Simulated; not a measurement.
# Changing the iron density [Fe]

Model: photoconductance decay in a wafer: bulk and surface recombination modes, and iron detection by pair splitting. Computed by a small Python program. Command: `OMP_NUM_THREADS=1 python calculate.py 3113346 3113347 out.jsonl pcd sweep`. One thread of a shared host (Intel(R) Xeon(R) Processor @ 2.30GHz), about 0.03 s of CPU time with the checks.

Both faces of the wafer have the same S; injection is low and all coefficients are constant. x runs from -W/2 to W/2.

Inputs (values chosen for the exercise, modelled on p-type silicon):
```
quantity                                   value         unit
thickness W                                  300   micrometre
diffusivity D                                 26       cm^2/s
bulk lifetime tau_b without iron            2100  microsecond
surface recombination velocity S            8900         cm/s
electron cross section of Fe_i           5.8e-15         cm^2
effective electron cross section of FeB  6.7e-16         cm^2
thermal velocity v_th                    1.1e+07         cm/s
```

Method:
- Even modes cos(a x) obey b tan b = S W/(2 D) with b = a W/2, odd modes sin(a x) obey -b cot b = S W/(2 D); each decays at the rate 1/tau_b + D a^2.
- tau_eff is the decay time of the first mode. The surface time is 1/(D a^2) of that mode; shortcuts for it are W/(2 S), W^2/(pi^2 D) and their sum, whose error is sum/surface time - 1.
- Low-injection rates add: 1/tau = 1/tau_eff + v_th sigma [Fe], with sigma of FeB before and of Fe_i after the pairs are split; [Fe] = C (1/tau_after - 1/tau_before), C = 1/(v_th (sigma_i - sigma_FeB)); a 1 % change needs about [Fe] = 0.01 C/tau_eff. The value for FeB is an effective one that includes re-emission from its level.

One run for each value; columns: (1) iron density [Fe] (1/cm^3); (2) lifetime after splitting (microsecond); (3) lifetime with pairs (microsecond); (4) drop of the lifetime (%):
```
(1)         (2)    (3)        (4)
1.00e+09  4.959  4.960  2.798e-02
3.20e+09  4.955  4.960  8.948e-02
1.00e+10  4.945  4.958  2.790e-01
3.20e+10  4.910  4.954  8.867e-01
1.00e+11  4.808  4.942  2.713e+00
3.20e+11  4.504  4.903  8.133e+00
3.20e+12  2.464  4.441  4.450e+01
1.00e+13  1.191  3.632  6.721e+01
```

Give the missing row, iron density [Fe] (1/cm^3) = 1.00e+12.

Computed row; columns: (1) iron density [Fe] (1/cm^3); (2) lifetime after splitting (microsecond); (3) lifetime with pairs (microsecond); (4) drop of the lifetime (%):
```
(1)         (2)    (3)        (4)
1.00e+12  3.768  4.785  2.126e+01
```

Interpolating between the two neighbouring rows (the first column on a logarithmic scale, the others too where they are positive) misses by up to 11 %. Over the rows, lifetime after splitting (microsecond) falls from 4.96 to 1.19 (exponent d ln y / d ln x -6.0e-4 between the first rows and -0.64 between the last); lifetime with pairs (microsecond) falls from 4.96 to 3.63; drop of the lifetime (%) rises from 0.0280 to 67.2 (exponent d ln y / d ln x 1.00 between the first rows and 0.36 between the last).
